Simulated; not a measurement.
Liquidus of a compound AB in a simple-solution melt, liquid-phase epitaxy and vapour pressures: one step, computed by a small program. Command: `OMP_NUM_THREADS=1 python calculate.py 3027304 3027305 out.jsonl liq35 walk`. One thread of a shared host (Intel(R) Xeon(R) Processor @ 2.30GHz), about 0.04 s of CPU time with the checks.

x is the atom fraction of B in the melt. The melt is a simple solution: R T ln gamma_B = W (1 - x)^2, R T ln gamma_A = W x^2, W = a + b T. The solid AB is stoichiometric.

Problem. Slope of the liquidus. Liquidus (Vieland): f(x) = R T ln[4 x (1 - x)] + 2 W (1/2 - x)^2 + S_F (T_F - T) = 0. dx/dT = -(df/dT)/f', df/dT = R ln[4 x (1 - x)] + 2 b (1/2 - x)^2 - S_F, f' = (1 - 2x)[R T/(x (1 - x)) - 2 W]. Concentrations: C_L = x N_A/V_L in the melt, C_S = 4/a0^3 in the solid; m = dT/dC_L.

Inputs (values chosen for the exercise, modelled on GaP for the melt): entropy of fusion S_F = 69.8 J/(mol K); interaction slope b = -19.7 J/(mol K); saturation temperature T = 1384 K; molar volume of the melt V_L = 12.6 cm^3/mol; lattice constant a0 = 5.451 angstrom.

solubility x = 0.05183930

W = -15.2648 kJ/mol

Constants: R = 8.314462618 J/(mol K); N_A = 6.02214076e+23 1/mol; k_B = 8.617333262e-05 eV/K.

Give: dx/dT; C_L; C_S; slope m; apparent heat of solution k_B T^2 d ln x/dT.

Solution.

dx/dT = 3.846e-04 1/K

C_L = 2.478e+21 1/cm^3

C_S = 2.470e+22 1/cm^3

slope m = 5.440e-20 K cm^3

apparent heat of solution k_B T^2 d ln x/dT = 1.225 eV
